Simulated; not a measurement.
Sublimation growth of silicon carbide: vapour species, transport through an inert gas, growth rate and heat balance: one step, computed by a small program.

One-dimensional transport from source to seed; both surfaces are in equilibrium with SiC and carbon. Silicon is in excess in the vapour, so the carbon flux sets the growth. Molar volume of SiC 12.47 cm^3/mol; masses 28.09, 68.18 and 52.11 g/mol for Si, Si2C and SiC2.

Problem. Vapour at seed and source. log10(p_i/Pa) = A_i - B_i/T. Si/C = (p_Si + 2 p_Si2C + p_SiC2)/(p_Si2C + 2 p_SiC2); the carbon carried is p_Si2C + 2 p_SiC2.

Inputs (values chosen for the exercise, of the order of those over SiC in contact with graphite):
```
quantity,value,unit
A(Si),12.79,-
B(Si),27540,K
A(Si2C),14.85,-
B(Si2C),34160,K
A(SiC2),15.15,-
B(SiC2),34140,K
seed temperature T,2330,K
source less seed temperature,68,K
```

Give: pressures at the seed; pressures at the source; Si/C in the vapour at the seed; total at the source; ratio of carbon carried, source over seed.

Solution.

pressures at the seed (Pa): Si 9.338, Si2C 1.545, SiC2 3.145

pressures at the source (Pa): Si 20.20, Si2C 4.03, SiC2 8.19

Si/C in the vapour at the seed = 1.988

total at the source = 32.42 Pa

ratio of carbon carried, source over seed = 2.603

Si is the main species at the seed.
